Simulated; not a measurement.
# Photoconductance decay in a wafer: bulk and surface recombination modes, and iron detection by pair splitting, step by step

A worked calculation. Computed by a small Python program that keeps every step. Command: `OMP_NUM_THREADS=1 python calculate.py 3113575 3113576 out.jsonl pcd walk`. One thread of a shared host (Intel(R) Xeon(R) Processor @ 2.30GHz), about 0.01 s of CPU time with the checks. Intermediate numbers are printed to about 6 digits and carried at full precision; extremes and crossings named in words are read from the listed rows.

Both faces of the wafer have the same S; injection is low and all coefficients are constant. x runs from -W/2 to W/2.

Inputs (values chosen for the exercise, modelled on p-type silicon): thickness W = 200 micrometre; diffusivity D = 33.2 cm^2/s; bulk lifetime tau_b without iron = 45 microsecond; surface recombination velocity S = 3000 cm/s; absorption coefficient alpha = 12 1/cm; iron density [Fe] = 1.4e+10 1/cm^3; electron cross section of Fe_i = 1.2e-14 cm^2; effective electron cross section of FeB = 3.7e-16 cm^2; thermal velocity v_th = 1.1e+07 cm/s; boron density N_A = 1.4e+16 1/cm^3; storage temperature T = 285 K.

Constants: k_B = 8.617333262e-05 eV/K.

## Newton steps for the first mode

h = S W/(2 D). Solve f(b) = b sin b - h cos b = 0 from b = (pi/2) sqrt(h/(h + pi^2/4)), with f'(b) = (1 + h) sin b + b cos b; four steps.

h = 0.903614

Steps:
```
step         b  residual f(b)
0     0.813263   -3.00391e-02
1     0.828732    1.65922e-04
2     0.828648    4.82719e-09
3     0.828648              0
4     0.828648              0
```

## Decay rates of the even modes

Even modes cos(a x) obey b tan b = S W/(2 D) with b = a W/2, odd modes sin(a x) obey -b cot b = S W/(2 D); each decays at the rate 1/tau_b + D a^2.

The first four even modes: b, surface rate and decay time:
```
n      b_n  surface rate D a^2 (1/s)  decay time (microsecond)
0  0.82865               2.27970e+05                   3.99692
1  3.40126               3.84078e+06                   0.25887
2  6.42295               1.36964e+07                   0.07289
3  9.51942               3.00856e+07                   0.03321
```

## Effective lifetime

tau_eff is the decay time of the first mode. The surface time is 1/(D a^2) of that mode; shortcuts for it are W/(2 S), W^2/(pi^2 D) and their sum, whose error is sum/surface time - 1.

tau_eff = 3.99692 microsecond

surface time = 4.38654 microsecond

W/(2 S) = 3.33333 microsecond

W^2/(pi^2 D) = 1.22074 microsecond

error of the sum = 3.81925 %

tau_eff/tau_b = 0.0888205

tau_eff is only 0.089 of tau_b, so it understates the bulk lifetime.

## Weights of the modes

Light from one face makes n(x, 0) proportional to exp(-alpha (x + W/2)). Only even modes carry the thickness average: weight c_n = [sin b/b] int n cos(a x) dx / (int cos^2(a x) dx x mean n), with int exp(-alpha (x + W/2)) cos(a x) dx = [alpha cos b (1 - E) + a sin b (1 + E)]/(alpha^2 + a^2), E = exp(-alpha W), and int cos^2 = W/2 + sin(2 b)/(2 a).

weights c_0 to c_5: [0.987907, 0.010829, 0.000940, 0.000199, 0.000065, 0.000027]

## The decay curve

Mean density = sum_n c_n exp(-t/tau_n) over 60 modes; the local decay time is -1/(d ln n/dt).

Decay:
```
t / (W^2/(pi^2 D))  t (microsecond)  mean density/start  local decay time (microsecond)
0.02                        0.02441            0.992535                         3.33987
0.05                        0.06104            0.981931                         3.46784
0.10                        0.12207            0.965129                         3.59572
0.20                        0.24415            0.933618                         3.74545
0.50                        0.61037            0.849023                         3.92840
1.00                        1.22074            0.728001                         3.98925
2.00                        2.44147            0.536331                         3.99683
```

The local decay time goes from 3.34 to 4.00 microsecond against tau_eff = 4.00.

## Iron from pair splitting

Low-injection rates add: 1/tau = 1/tau_eff + v_th sigma [Fe], with sigma of FeB before and of Fe_i after the pairs are split; [Fe] = C (1/tau_after - 1/tau_before), C = 1/(v_th (sigma_i - sigma_FeB)); a 1 % change needs about [Fe] = 0.01 C/tau_eff. The value for FeB is an effective one that includes re-emission from its level.

lifetime with pairs = 3.99601 microsecond

lifetime after splitting = 3.96762 microsecond

factor C = 7.81677e+12 microsecond/cm^3

drop of the lifetime = 0.710608 %

[Fe] for a 1 % change at this tau_eff = 1.95570e+10 1/cm^3

The other recombination paths cancel in the difference of rates, but they set how large the change is: 0.71 % is below a 1 % resolution.

## Pairs form again

Association time tau_a = 5.7e5 (T/N_A) exp(0.66 eV/(k_B T)) s with T in K and N_A in 1/cm^3 (an empirical form); the unpaired share is exp(-t/tau_a).

tau_a = 90.6788 min

time until 5 % have paired = 279.073 s

time until 99 % have paired = 6.95985 h

Checks made by the program: Newton steps against bracketing (relative difference below 1e-10); sum of 400 weights (relative difference below 1e-10).
